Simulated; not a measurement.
Worked calculation: photoconductance decay in a wafer: bulk and surface recombination modes, and iron detection by pair splitting. Computed by a small Python program that keeps every step. Command: `OMP_NUM_THREADS=1 python calculate.py 3113569 3113570 out.jsonl pcd walk`. One thread of a shared host (Intel(R) Xeon(R) Processor @ 2.30GHz), about 0.01 s of CPU time with the checks. Intermediate numbers are printed to about 6 digits and carried at full precision; extremes and crossings named in words are read from the listed rows.

Both faces of the wafer have the same S; injection is low and all coefficients are constant. x runs from -W/2 to W/2.

Inputs (values chosen for the exercise, modelled on p-type silicon):

| quantity | value | unit |
|---|---|---|
| thickness W | 775 | micrometre |
| diffusivity D | 32 | cm^2/s |
| bulk lifetime tau_b without iron | 840 | microsecond |
| surface recombination velocity S | 3.7 | cm/s |
| absorption coefficient alpha | 2400 | 1/cm |
| iron density [Fe] | 1.1e+12 | 1/cm^3 |
| electron cross section of Fe_i | 4e-15 | cm^2 |
| effective electron cross section of FeB | 2.1e-16 | cm^2 |
| thermal velocity v_th | 1.1e+07 | cm/s |
| boron density N_A | 8.1e+14 | 1/cm^3 |
| storage temperature T | 298 | K |

Constants: k_B = 8.617333262e-05 eV/K.

## Newton steps for the first mode

h = S W/(2 D). Solve f(b) = b sin b - h cos b = 0 from b = (pi/2) sqrt(h/(h + pi^2/4)), with f'(b) = (1 + h) sin b + b cos b; four steps.

h = 0.00448047

Steps:

| step | b | residual f(b) |
|---|---|---|
| 0 | 0.0668756 | -1.43871e-06 |
| 1 | 0.0668864 | 1.15274e-10 |
| 2 | 0.0668864 | 0 |
| 3 | 0.0668864 | 0 |
| 4 | 0.0668864 | 0 |

## Decay rates of the even modes

Even modes cos(a x) obey b tan b = S W/(2 D) with b = a W/2, odd modes sin(a x) obey -b cot b = S W/(2 D); each decays at the rate 1/tau_b + D a^2.

The first four even modes: b, surface rate and decay time:

| n | b_n | surface rate D a^2 (1/s) | decay time (microsecond) |
|---|---|---|---|
| 0 | 0.06689 | 9.53414e+01 | 7.77715e+02 |
| 1 | 3.14302 | 2.10523e+05 | 4.72336e+00 |
| 2 | 6.28390 | 8.41521e+05 | 1.18665e+00 |
| 3 | 9.42525 | 1.89318e+06 | 5.27879e-01 |

## Effective lifetime

tau_eff is the decay time of the first mode. The surface time is 1/(D a^2) of that mode; shortcuts for it are W/(2 S), W^2/(pi^2 D) and their sum, whose error is sum/surface time - 1.

tau_eff = 777.715 microsecond

surface time = 10488.6 microsecond

W/(2 S) = 10473.0 microsecond

W^2/(pi^2 D) = 19.0175 microsecond

error of the sum = 0.0321450 %

tau_eff/tau_b = 0.925852

The surfaces are slow against diffusion, so W/(2 S) is the larger part. tau_eff is within 7.4 % of tau_b.

## Weights of the modes

Light from one face makes n(x, 0) proportional to exp(-alpha (x + W/2)). Only even modes carry the thickness average: weight c_n = [sin b/b] int n cos(a x) dx / (int cos^2(a x) dx x mean n), with int exp(-alpha (x + W/2)) cos(a x) dx = [alpha cos b (1 - E) + a sin b (1 + E)]/(alpha^2 + a^2), E = exp(-alpha W), and int cos^2 = W/2 + sin(2 b)/(2 a).

weights c_0 to c_5: 0.998555  0.000906  0.000226  0.000100  0.000056  0.000035

## The decay curve

Mean density = sum_n c_n exp(-t/tau_n) over 60 modes; the local decay time is -1/(d ln n/dt).

Decay:

| t / (W^2/(pi^2 D)) | t (microsecond) | mean density/start | local decay time (microsecond) |
|---|---|---|---|
| 0.02 | 0.3804 | 0.999137 | 560.382 |
| 0.05 | 0.9509 | 0.998196 | 637.884 |
| 0.10 | 1.9018 | 0.996770 | 686.090 |
| 0.20 | 3.8035 | 0.994098 | 724.950 |
| 0.50 | 9.5088 | 0.986542 | 762.378 |
| 1.00 | 19.0175 | 0.974450 | 775.610 |
| 2.00 | 38.0350 | 0.950895 | 777.677 |

The local decay time goes from 560 to 778 microsecond against tau_eff = 778. Early on higher modes speed the decay, so a fit must start late.

## Iron from pair splitting

Low-injection rates add: 1/tau = 1/tau_eff + v_th sigma [Fe], with sigma of FeB before and of Fe_i after the pairs are split; [Fe] = C (1/tau_after - 1/tau_before), C = 1/(v_th (sigma_i - sigma_FeB)); a 1 % change needs about [Fe] = 0.01 C/tau_eff. The value for FeB is an effective one that includes re-emission from its level.

lifetime with pairs = 261.314 microsecond

lifetime after splitting = 20.1265 microsecond

factor C = 2.39866e+13 microsecond/cm^3

drop of the lifetime = 92.2980 %

[Fe] for a 1 % change at this tau_eff = 3.08424e+08 1/cm^3

The other recombination paths cancel in the difference of rates, but they set how large the change is: 92 % is easy to see.

## Pairs form again

Association time tau_a = 5.7e5 (T/N_A) exp(0.66 eV/(k_B T)) s with T in K and N_A in 1/cm^3 (an empirical form); the unpaired share is exp(-t/tau_a).

tau_a = 507.434 min

time until 5 % have paired = 1561.68 s

time until 99 % have paired = 38.9470 h

Checks made by the program: Newton steps against bracketing (relative difference below 1e-10); sum of 400 weights (relative difference 4e-09).
